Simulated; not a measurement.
Changing the correlation length Lambda: low-temperature mobility of a two-dimensional electron gas with static screening. Computed by a small Python program. Command: `OMP_NUM_THREADS=1 python calculate.py 3001919 3001920 out.jsonl twodeg sweep`. One thread of a shared host (Intel(R) Xeon(R) Processor @ 2.30GHz), about 0.06 s of CPU time with the checks.

One subband is filled, the gas is degenerate and scatters at the Fermi circle; one permittivity serves on both sides of the interface. All formulas are in SI units, masses times m_0. Piezoelectric and polar phonons are left out, and n_s is taken as set by a gate, independent of N_i.

Inputs (values chosen for the exercise, modelled on a GaN heterojunction):

| quantity | value | unit |
|---|---|---|
| in-plane mass m | 0.193 | m_0 |
| mass across the layer m_z | 0.192 | m_0 |
| permittivity eps | 9.73 | - |
| valley degeneracy g_v | 1 | - |
| sheet density n_s | 1.2e+13 | 1/cm^2 |
| depletion charge N_d | 3.7e+10 | 1/cm^2 |
| roughness height Delta | 0.52 | nm |
| remote charge density N_i | 1e+11 | 1/cm^2 |
| distance d of the charges from the interface | 4.1 | nm |
| density rho | 6150 | kg/m^3 |
| sound velocity v_l | 7730 | m/s |
| deformation potential D_A | 8.5 | eV |
| temperature T | 77 | K |

Wave function: ideal sheet. Roughness spectrum: exponential.

Constants: m_0 = 9.1093837015e-31 kg; e = 1.602176634e-19 C; eps_0 = 8.8541878128e-12 F/m; hbar = 1.054571817e-34 J s; k_B = 1.380649e-23 J/K.

Method:
- k_F = sqrt(2 pi n_s/g_v); E_F = hbar^2 k_F^2/(2 m); q_TF = g_v m e^2/(2 pi eps eps_0 hbar^2); Fang-Howard parameter b = [12 m_z e^2 (N_d + 11 n_s/32)/(eps eps_0 hbar^2)]^(1/3), mean depth 3/b; effective field F = e (N_d + n_s/2)/(eps eps_0).
- Form factors of a sheet of zero thickness: G(q) = 1, P(q) = exp(-q d). Dielectric function eps(q) = 1 + q_TF G(q)/q, with q = 2 k_F sin(theta/2).
- Roughness: <|U|^2> = (e F)^2 S(q), S = pi Delta^2 Lambda^2/(1 + q^2 Lambda^2/2)^(3/2).
- 1/tau_t = (m/(pi hbar^3)) int_0^pi (1 - cos theta) <|U|^2>/eps(q)^2 dtheta; the quantum rate 1/tau_q drops the factor (1 - cos theta); 200 Gauss-Legendre points in s with theta = pi s^2, s from 0 to 1; mu = e tau_t/m.
- Remote charges: <|U|^2> = N_i [e^2 P(q)/(2 eps eps_0 q)]^2.
- Unscreened deformation potential in equipartition: 1/tau = m D_A^2 k_B T I/(rho v_l^2 hbar^3), I = int |psi|^4 dz = 3 b/16 for the Fang-Howard function (used for both wave-function options); mu = e tau/m. Bloch-Grueneisen temperature T_BG = 2 hbar v_l k_F/k_B.
- At the Fermi circle the rates add, so 1/mu is the sum; sheet resistance 1/(n_s e mu); mean free path hbar k_F mu/e; the quantum time adds the rates 1/tau_q, with the isotropic acoustic rate e/(m mu).

One run for each value:

| correlation length Lambda (nm) | roughness mobility (cm^2/(V s)) | tau_t/tau_q, roughness | mobility mu (cm^2/(V s)) | remote-charge mobility (cm^2/(V s)) |
|---|---|---|---|---|
| 0.50 | 2998 | 0.8185 | 2811 | 3.4482e+06 |
| 0.86 | 1713 | 0.9057 | 1650 | 3.4482e+06 |
| 1.50 | 1418 | 1.1007 | 1375 | 3.4482e+06 |
| 2.60 | 1623 | 1.4565 | 1567 | 3.4482e+06 |
| 4.50 | 2261 | 2.0237 | 2152 | 3.4482e+06 |
| 7.70 | 3468 | 2.8170 | 3220 | 3.4482e+06 |
| 23.00 | 9545 | 5.1609 | 7872 | 3.4482e+06 |
| 40.00 | 16399 | 6.6522 | 12014 | 3.4482e+06 |

Give the missing row, correlation length Lambda (nm) = 13.00.

Computed row; columns: (1) correlation length Lambda (nm); (2) roughness mobility (cm^2/(V s)); (3) tau_t/tau_q, roughness; (4) mobility mu (cm^2/(V s)); (5) remote-charge mobility (cm^2/(V s)):
```
(1)     (2)     (3)   (4)         (5)
13.00  5549  3.8240  4939  3.4482e+06
```

Interpolating between the two neighbouring rows (the first column on a logarithmic scale, the others too where they are positive) misses most in tau_t/tau_q, roughness, by 1.6 %. Over the rows, roughness mobility (cm^2/(V s)) goes from 3000 through a minimum among these rows, 1420 at 1.50, to 16400; tau_t/tau_q, roughness rises from 0.818 to 6.65 (exponent d ln y / d ln x 0.19 between the first rows and 0.46 between the last); mobility mu (cm^2/(V s)) goes from 2810 through a minimum among these rows, 1370 at 1.50, to 12000. Roughness scatters most when k_F Lambda is of order 1, that is near Lambda = 1.2 nm: shorter roughness averages out, longer roughness deflects only through small angles.

Caution (all rows): T is below the Bloch-Grueneisen temperature T_BG, so equipartition fails: the acoustic mobility is only a lower bound and the acoustic share of 1/mu is overstated.

Extremes, crossings and ranges named in words are read from the listed rows.
